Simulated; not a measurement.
# Photoconductance decay in a wafer: bulk and surface recombination modes, and iron detection by pair splitting, step by step

A worked calculation. Computed by a small Python program that keeps every step. Command: `OMP_NUM_THREADS=1 python calculate.py 3110703 3110704 out.jsonl pcd walk`. One thread of a shared host (Intel(R) Xeon(R) Processor @ 2.30GHz), about 0.01 s of CPU time with the checks. Intermediate numbers are printed to about 7 digits and carried at full precision; extremes and crossings named in words are read from the listed rows.

Both faces of the wafer have the same S; injection is low and all coefficients are constant. x runs from -W/2 to W/2.

Inputs (values chosen for the exercise, modelled on p-type silicon): thickness W = 525 micrometre; diffusivity D = 23.4 cm^2/s; bulk lifetime tau_b without iron = 8.3 microsecond; surface recombination velocity S = 73000 cm/s; absorption coefficient alpha = 330 1/cm; iron density [Fe] = 3e+10 1/cm^3; electron cross section of Fe_i = 4.6e-15 cm^2; effective electron cross section of FeB = 2.3e-16 cm^2; thermal velocity v_th = 1.1e+07 cm/s; boron density N_A = 1.7e+16 1/cm^3; storage temperature T = 298 K.

Constants: k_B = 8.617333262e-05 eV/K.

## Newton steps for the first mode

h = S W/(2 D). Solve f(b) = b sin b - h cos b = 0 from b = (pi/2) sqrt(h/(h + pi^2/4)), with f'(b) = (1 + h) sin b + b cos b; four steps.

h = 81.89103

Steps:
```
step         b  residual f(b)
0     1.547654  -3.477632e-01
1     1.551848   2.422302e-06
2     1.551848              0
3     1.551848              0
4     1.551848              0
```

## Decay rates of the even modes

Even modes cos(a x) obey b tan b = S W/(2 D) with b = a W/2, odd modes sin(a x) obey -b cot b = S W/(2 D); each decays at the rate 1/tau_b + D a^2.

The first four even modes: b, surface rate and decay time:
```
n       b_n  surface rate D a^2 (1/s)  decay time (microsecond)
0   1.55185                     81782                  4.944044
1   4.65560                    736052                  1.167496
2   7.75951                   2044682                  0.461859
3  10.86368                   4007850                  0.242229
```

## Effective lifetime

tau_eff is the decay time of the first mode. The surface time is 1/(D a^2) of that mode; shortcuts for it are W/(2 S), W^2/(pi^2 D) and their sum, whose error is sum/surface time - 1.

tau_eff = 4.944044 microsecond

surface time = 12.22768 microsecond

W/(2 S) = 0.3595890 microsecond

W^2/(pi^2 D) = 11.93447 microsecond

error of the sum = 0.5428078 %

tau_eff/tau_b = 0.5956679

The surfaces are fast, and diffusion to them sets the surface time. tau_eff is only 0.60 of tau_b, so it understates the bulk lifetime.

## Weights of the modes

Light from one face makes n(x, 0) proportional to exp(-alpha (x + W/2)). Only even modes carry the thickness average: weight c_n = [sin b/b] int n cos(a x) dx / (int cos^2(a x) dx x mean n), with int exp(-alpha (x + W/2)) cos(a x) dx = [alpha cos b (1 - E) + a sin b (1 + E)]/(alpha^2 + a^2), E = exp(-alpha W), and int cos^2 = W/2 + sin(2 b)/(2 a).

weights c_0 to c_5: [0.2442934, 0.1950740, 0.1387082, 0.0963599, 0.0681018, 0.0495105]

## The decay curve

Mean density = sum_n c_n exp(-t/tau_n) over 60 modes; the local decay time is -1/(d ln n/dt).

Decay:
```
t / (W^2/(pi^2 D))  t (microsecond)  mean density/start  local decay time (microsecond)
0.02                        0.23869           0.5303836                        0.785440
0.05                        0.59672           0.3811892                        1.411900
0.10                        1.19345           0.2732760                        2.192691
0.20                        2.38689           0.1767924                        3.282971
0.50                        5.96723           0.0742463                        4.702852
1.00                       11.93447           0.0218628                        4.938862
2.00                       23.86893           0.0019553                        4.944042
```

The local decay time goes from 0.785 to 4.94 microsecond against tau_eff = 4.94. Early on higher modes speed the decay, so a fit must start late.

## Iron from pair splitting

Low-injection rates add: 1/tau = 1/tau_eff + v_th sigma [Fe], with sigma of FeB before and of Fe_i after the pairs are split; [Fe] = C (1/tau_after - 1/tau_before), C = 1/(v_th (sigma_i - sigma_FeB)); a 1 % change needs about [Fe] = 0.01 C/tau_eff. The value for FeB is an effective one that includes re-emission from its level.

lifetime with pairs = 4.942189 microsecond

lifetime after splitting = 4.907215 microsecond

factor C = 2.080300e+13 microsecond/cm^3

drop of the lifetime = 0.7076695 %

[Fe] for a 1 % change at this tau_eff = 4.207688e+10 1/cm^3

The other recombination paths cancel in the difference of rates, but they set how large the change is: 0.71 % is below a 1 % resolution.

## Pairs form again

Association time tau_a = 5.7e5 (T/N_A) exp(0.66 eV/(k_B T)) s with T in K and N_A in 1/cm^3 (an empirical form); the unpaired share is exp(-t/tau_a).

tau_a = 24.17774 min

time until 5 % have paired = 74.40937 s

time until 99 % have paired = 1.855710 h

Checks made by the program: Newton steps against bracketing (relative difference below 1e-10); sum of 400 weights (relative difference 7e-06).
